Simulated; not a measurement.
Photoconductance decay in a wafer: bulk and surface recombination modes, and iron detection by pair splitting. From one set of inputs to another, one input at a time. Computed by a small Python program. Command: `OMP_NUM_THREADS=1 python calculate.py 3110440 3110441 out.jsonl pcd ladder`. One thread of a shared host (Intel(R) Xeon(R) Processor @ 2.30GHz), about 0.04 s of CPU time with the checks.

Both faces of the wafer have the same S; injection is low and all coefficients are constant. x runs from -W/2 to W/2.

The inputs printed are set A. Inputs not listed in the table keep their values of set A, so the rows need not describe a real material.

Inputs (values chosen for the exercise, modelled on p-type silicon): thickness W = 725 micrometre; diffusivity D = 32.9 cm^2/s; bulk lifetime tau_b without iron = 160 microsecond; surface recombination velocity S = 2300 cm/s; iron density [Fe] = 1.4e+10 1/cm^3; electron cross section of Fe_i = 7.2e-15 cm^2; effective electron cross section of FeB = 2e-16 cm^2; thermal velocity v_th = 1.1e+07 cm/s.

Method:
- Even modes cos(a x) obey b tan b = S W/(2 D) with b = a W/2, odd modes sin(a x) obey -b cot b = S W/(2 D); each decays at the rate 1/tau_b + D a^2.
- tau_eff is the decay time of the first mode. The surface time is 1/(D a^2) of that mode; shortcuts for it are W/(2 S), W^2/(pi^2 D) and their sum, whose error is sum/surface time - 1.
- Low-injection rates add: 1/tau = 1/tau_eff + v_th sigma [Fe], with sigma of FeB before and of Fe_i after the pairs are split; [Fe] = C (1/tau_after - 1/tau_before), C = 1/(v_th (sigma_i - sigma_FeB)); a 1 % change needs about [Fe] = 0.01 C/tau_eff. The value for FeB is an effective one that includes re-emission from its level.

Each row keeps all changes above it:
```
input moved                                        from       to  tau_eff (microsecond)  surface time (microsecond)  lifetime after splitting (microsecond)
set A                                                 -        -                 25.552                      30.408                                  24.848
surface recombination velocity S (cm/s)            2300     7300                 18.107                      20.418                                  17.751
electron cross section of Fe_i (cm^2)           7.2e-15  1.2e-14                 18.107                      20.418                                  17.521
thickness W (micrometre)                            725      775                 20.115                      23.008                                  19.394
diffusivity D (cm^2/s)                             32.9     21.6                 27.097                      32.622                                  25.805
iron density [Fe] (1/cm^3)                      1.4e+10  1.4e+12                 27.097                      32.622                                   4.511
effective electron cross section of FeB (cm^2)    2e-16  8.2e-16                 27.097                      32.622                                   4.511
bulk lifetime tau_b without iron (microsecond)      160       11                  8.226                      32.622                                   3.264
```

Which inputs carry the difference?

tau_eff goes from 25.6 to 8.23, a factor 0.322 in all. The largest single move comes from bulk lifetime tau_b without iron (a factor 0.304), and diffusivity D works against it (a factor 1.35). Surface time goes from 30.4 to 32.6, a factor 1.07 in all. The largest single move comes from surface recombination velocity S (a factor 0.671), but it runs against the net change; the largest move in the direction of the net change is diffusivity D (a factor 1.42). Lifetime after splitting goes from 24.8 to 3.26, a factor 0.131 in all. The largest single move comes from iron density [Fe] (a factor 0.175), and diffusivity D works against it (a factor 1.33). The single moves hold for this order of the switches; the total does not depend on the order.

Extremes, crossings and ranges named in words are read from the listed rows.
